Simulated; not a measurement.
Inside a calculation. Model: heavy doping: band filling, gap narrowing, band tails and the effective intrinsic density. Computed by a small Python program that keeps every step. Command: `OMP_NUM_THREADS=1 python calculate.py 3031020 3031021 out.jsonl gapnarrow walk`. One thread of a shared host (Intel(R) Xeon(R) Processor @ 2.30GHz), about 0.03 s of CPU time with the checks. Intermediate numbers are printed to about 7 digits and carried at full precision; extremes and crossings named in words are read from the listed rows.

An n-type crystal above its Mott density, with all dopants ionised: n = N_D - N_A, ionised centres N_I = N_D + N_A. Valleys are taken as spherical with mass m_e.

Inputs (values chosen for the exercise, modelled on GaN):
```
quantity                      value   unit
gap E_g                         3.4     eV
electron mass m_e             0.193    m_0
valleys M_c                       1      -
hole mass m_h                  1.42    m_0
dielectric constant eps        9.75      -
donor density N_D           8.3e+19  cm^-3
compensation ratio N_A/N_D      0.3      -
temperature T                    77      K
```

Conduction band: parabolic.

Constants: a_0 = 0.529177210903 angstrom; Ry = 13.605693123 eV; k_B = 8.617333262e-05 eV/K; hbar^2/(2 m_0) = 3.80998212 eV angstrom^2; e = 1.602176634e-19 C; eps_0 = 8.8541878128e-12 F/m; e^2/(4 pi eps_0) = 14.39964548 eV angstrom.

## Scales

n = N_D (1 - ratio); Ry* = Ry m_e/eps^2, a* = a_0 eps/m_e; r_s = (3/(4 pi n))^(1/3)/a*; k_F = (3 pi^2 n/M_c)^(1/3); Mott density (0.26/a*)^3.

n = 5.81e+19 cm^-3

Ry* = 27.62287 meV

a* = 26.73305 angstrom

r_s = 0.5991423

k_F = 0.1198208 1/angstrom

Mott density = 9.199722e+17 cm^-3

## Band filling

n = M_c (1/(2 pi^2)) (m_e/(hbar^2/2m_0))^(3/2) int sqrt(E) f dE, f = 1/(1 + exp((E - E_F)/k_B T)); trapezoid rule in t = sqrt(E/k_B T), step 0.02 up to 12; E_F by bisection from the band edge. At T = 0, E_F = (hbar^2/2m_0) k_F^2/m_e; dn/dE_F uses f (1 - f)/k_B T in place of f.

E_F above the band edge = 283.2921 meV

E_F at T = 0 = 283.4199 meV

E_F/k_B T = 42.69439

dn/dE_F = 3.073554e+20 cm^-3/eV

## Screening, narrowing and potential fluctuations

Screening: q^2 = (e/(eps eps_0)) dn/dE_F. Exchange lowers the conduction band by (1/pi) k_F e^2/(4 pi eps_0 eps) (T = 0 Hartree-Fock at k_F, taken as a rigid shift). Screening raises the valence band by (q/2) e^2/(4 pi eps_0 eps) (static Coulomb hole). The narrowing is the sum; electron correlation and carrier-ion shifts are left out. Root-mean-square potential of randomly placed ions: V_rms = (e^2/(4 pi eps_0 eps)) sqrt(2 pi N_I/q).

screening length 1/q = 13.24040 angstrom

exchange term = 56.32869 meV

Coulomb-hole term = 55.77199 meV

gap narrowing = 112.1007 meV

V_rms = 139.9260 meV

V_rms is 0.49 of the larger of E_F and k_B T, so band tails matter. Caution: the screening length is well below a*, where static Thomas-Fermi screening overstates the Coulomb hole.

## What optics and devices see

Absorption edge of a direct gap, from the valence band at k_F (T = 0 value) to the Fermi level: E_g - narrowing + E_F + (hbar^2/2m_0) k_F^2/m_h, k_F = (3 pi^2 n)^(1/3); the shift is the edge less E_g. n p/n_i^2 = exp(narrowing/k_B T) x (n/N) exp(-E_F/k_B T), N being the limit of n exp(-E_F/k_B T) far below the edge (taken at E_F = -12 k_B T); apparent narrowing = k_B T ln(n p/n_i^2).

shift of the absorption edge = 209.7125 meV

absorption edge = 3.609713 eV

apparent narrowing = -135.7115 meV

log10(n p/n_i^2) = -8.882546

Degeneracy takes back 247.8 meV of the 112.1 meV of narrowing, so the minority density ends below its ideal value n_i^2/n.

## Filling against narrowing

The compensation ratio is held; the absorption edge is given only for E_F above 2 k_B T.

Against carrier density (energies in meV):
```
n (cm^-3)       E_F  narrowing  apparent narrowing     V_rms  shift of the absorption edge
5.80e+18    60.3855    63.9298             23.7343   53.7019                        4.7452
1.20e+19    98.6619    76.1051              2.4574   72.5844                       36.0166
2.30e+19   152.5652    89.1239            -34.1103   95.1332                       84.2096
4.10e+19   224.4864   102.7663            -88.5533  121.0173                      152.2532
5.80e+19   282.9666   112.0523           -135.4459  139.8256                      209.3912
9.30e+19   387.7308   126.2191           -222.9104  170.2172                      314.2231
1.50e+20   533.3167   142.6082           -348.9352  207.7277                      463.2037
```

Narrowing grows with exponent 0.26 between the last rows (exchange goes as n^(1/3), the Coulomb hole as n^(1/6) in a degenerate parabolic band) and E_F with 0.67 (2/3 for a parabolic band at T = 0). The apparent narrowing falls over all rows, since E_F grows faster than the narrowing. Where V_rms is above half of E_F, band tails blur the edge by more than small net shifts. Filling outweighs narrowing at the absorption edge in every degenerate row (a net Burstein-Moss blue shift).

Checks made by the program: E_F at low temperature against the T = 0 value (relative difference 2e-04).
